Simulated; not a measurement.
## Interface traps by the conductance method, one level: admittance against frequency

MOS capacitor on an n-type substrate; psi is the band bending, negative in depletion; only majority carriers are counted. The traps exchange electrons with the conduction band; their admittance lies in parallel with Cd, and that pair in series with Cox and Rs. w = 2 pi f.

Cox = 3.9 eps0/EOT, LD = sqrt(eps0 eps_r Vt/(q Nd)), u = psi/Vt, Cd = (eps0 eps_r/(sqrt(2) LD)) |exp(u) - 1|/sqrt(exp(u) - u - 1); ns = Nd exp(u); tau = ft/(sn vth ns), Cit = q Nt ft (1 - ft)/Vt. With x = w tau: Gp/w = Cit x/(1 + x^2), Cp = Cd + Cit/(1 + x^2). Z = Rs + 1/(i w Cox) + 1/(Gp + i w Cp); the bridge reads 1/Z = Gm + i w Cm. Ignoring Rs: Gp/w = w Cox^2 Gm/[Gm^2 + w^2 (Cox - Cm)^2].

Parameters, values chosen for the exercise; band and dielectric values close to those of In0.53Ga0.47As: temperature T = 200 K; relative permittivity eps_r = 13.8; donor density Nd = 1.2e16 cm^-3; equivalent oxide thickness EOT = 4.5 nm; band bending psi ps = -0.174 V; capture cross-section for electrons sn = 1.8e-16 cm^2; thermal velocity vth = 4.6e7 cm/s; density of the level Nt = 3.1e10 cm^-2; series resistance times area Rs = 0 ohm cm^2; occupation of the level at this bias ft = 0.19.

Constants: q = 1.602176634e-19 C, kB = 1.380649e-23 J/K, Vt = kB T/q, eps0 = 8.8541878128e-14 F/cm where lengths are in cm. Results are converted to the units shown.

Result of one run:

| f (Hz) | x | Gp/w (nF/cm^2) | Cp (nF/cm^2) | Cm (nF/cm^2) | Gm/w (nF/cm^2) | extracted Gp/w (nF/cm^2) |
|---|---|---|---|---|---|---|
| 2.3e5 | 67.00 | 0.6618 | 86.57 | 77.79 | 0.5345 | 0.6618 |

What becomes of these results when the signal frequency f is changed from 2.3e5 to 70 Hz, all else the same?

Result of the changed run:

| f (Hz) | x | Gp/w (nF/cm^2) | Cp (nF/cm^2) | Cm (nF/cm^2) | Gm/w (nF/cm^2) | extracted Gp/w (nF/cm^2) |
|---|---|---|---|---|---|---|
| 70 | 0.02039 | 0.9040 | 130.9 | 111.8 | 0.6597 | 0.9040 |

The whole series:

| f (Hz) | x | Gp/w (nF/cm^2) | Cp (nF/cm^2) | Cm (nF/cm^2) | Gm/w (nF/cm^2) | extracted Gp/w (nF/cm^2) |
|---|---|---|---|---|---|---|
| 70 | 0.02039 | 0.9040 | 130.9 | 111.8 | 0.6597 | 0.9040 |
| 160 | 0.04661 | 2.063 | 130.8 | 111.8 | 1.506 | 2.063 |
| 350 | 0.1020 | 4.475 | 130.5 | 111.5 | 3.269 | 4.475 |
| 790 | 0.2301 | 9.693 | 128.7 | 110.3 | 7.108 | 9.693 |
| 1800 | 0.5243 | 18.24 | 121.3 | 105.1 | 13.59 | 18.24 |
| 4000 | 1.165 | 21.92 | 105.4 | 93.07 | 16.94 | 21.92 |
| 9000 | 2.622 | 14.77 | 92.19 | 82.50 | 11.77 | 14.77 |
| 20000 | 5.826 | 7.395 | 87.83 | 78.86 | 5.954 | 7.395 |
| 45000 | 13.11 | 3.364 | 86.81 | 78.00 | 2.715 | 3.364 |
| 1e5 | 29.13 | 1.521 | 86.61 | 77.83 | 1.228 | 1.521 |
| 2.3e5 | 67.00 | 0.6618 | 86.57 | 77.79 | 0.5345 | 0.6618 |

Gp/w goes from 0.904 through a maximum of 21.9 (at f = 4000 Hz among the rows listed) to 0.662 nF/cm^2; the exact peak is 22.2 nF/cm^2 at 3430 Hz. Cp falls from 131 towards Cd = 86.6 nF/cm^2 as the traps cease to follow. Among the rows the measured Gm/w is largest at 4000 Hz.

Range of the model: In a narrow-gap semiconductor minority carriers respond as well once the bending nears the inversion point; they are left out.

Computed by a small program: `OMP_NUM_THREADS=1 python calculate.py 2030132 2030133 out.jsonl`, one thread of a shared Intel Xeon 2.30GHz, about 0.01 s for the whole run.
